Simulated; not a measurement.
Sublimation growth of silicon carbide: vapour species, transport through an inert gas, growth rate and heat balance. From one set of inputs to another, one input at a time. Computed by a small Python program. Command: `OMP_NUM_THREADS=1 python calculate.py 3120262 3120263 out.jsonl pvt ladder`. One thread of a shared host (Intel(R) Xeon(R) Processor @ 2.30GHz), about 0.01 s of CPU time with the checks.

One-dimensional transport from source to seed; both surfaces are in equilibrium with SiC and carbon. Silicon is in excess in the vapour, so the carbon flux sets the growth. Molar volume of SiC 12.47 cm^3/mol; masses 28.09, 68.18 and 52.11 g/mol for Si, Si2C and SiC2.

The inputs printed are set A. Inputs not listed in the table keep their values of set A, so the rows need not describe a real material.

Inputs (values chosen for the exercise, of the order of those over SiC in contact with graphite):
```
quantity,value,unit
A(Si),12.81,-
B(Si),27510,K
A(Si2C),14.95,-
B(Si2C),34150,K
A(SiC2),15.16,-
B(SiC2),34010,K
seed temperature T,2260,K
source less seed temperature,25,K
gap L,3.5,cm
inert gas pressure p,8400,Pa
diffusivity at 273 K and 1e5 Pa,0.085,cm^2/s
temperature exponent of D,1.73,-
sticking coefficient alpha,0.52,-
thermal conductivity of the crystal,0.18,W/(cm K)
heat released per mole of SiC,590,kJ/mol
boule length,0.77,cm
```

Constants: k_B = 1.380649e-23 J/K; u = 1.6605390666e-27 kg; N_A = 6.02214076e+23 1/mol.

Method:
- log10(p_i/Pa) = A_i - B_i/T.
- D = D0 (T_m/273)^n (1e5/p) at the mean temperature T_m. Flux of species i: J_i = (p_source - p_seed)/(R_d + R_i), R_d = k_B T_m L/D, R_i = 2 sqrt(2 pi m_i k_B T_m)/alpha for the two surfaces. Growth rate = (J_Si2C + 2 J_SiC2) V_m/N_A.
- Excess silicon = (J_Si + 2 J_Si2C + J_SiC2)/(J_Si2C + 2 J_SiC2) - 1.
- The heat of growth q = rate x heat/V_m must flow back through the boule and raises its face by q h/k. With the back of the boule held at T, the face sits at T + x where x = q(T + x, dT - x) h/k; other heat flows are left out.

Each row keeps all changes above it:
```
input moved,from,to,growth rate (mm/h),rate with self-heating (mm/h),excess silicon per SiC grown
set A,-,-,0.000405,0.000405,0.8485
diffusivity at 273 K and 1e5 Pa (cm^2/s),0.085,0.12,0.000572,0.000572,0.8487
sticking coefficient alpha,0.52,1,0.000572,0.000572,0.8484
source less seed temperature (K),25,35,0.000866,0.000866,0.8318
inert gas pressure p (Pa),8400,11000,0.000661,0.000661,0.8317
gap L (cm),3.5,6,0.000386,0.000386,0.8316
boule length (cm),0.77,3.7,0.000386,0.000386,0.8316
seed temperature T (K),2260,2460,0.005565,0.005546,0.4162
```

Growth rate goes from 4.05e-4 to 0.00556, a factor 13.7 in all. The largest single move comes from seed temperature T (a factor 14.4), and gap L works against it (a factor 0.584). Rate with self-heating goes from 4.05e-4 to 0.00555, a factor 13.7 in all. The largest single move comes from seed temperature T (a factor 14.4), and gap L works against it (a factor 0.584). Excess silicon per SiC grown goes from 0.848 to 0.416, a factor 0.491 in all. The largest single move comes from seed temperature T (a factor 0.501). The single moves hold for this order of the switches; the total does not depend on the order.

Extremes, crossings and ranges named in words are read from the listed rows.
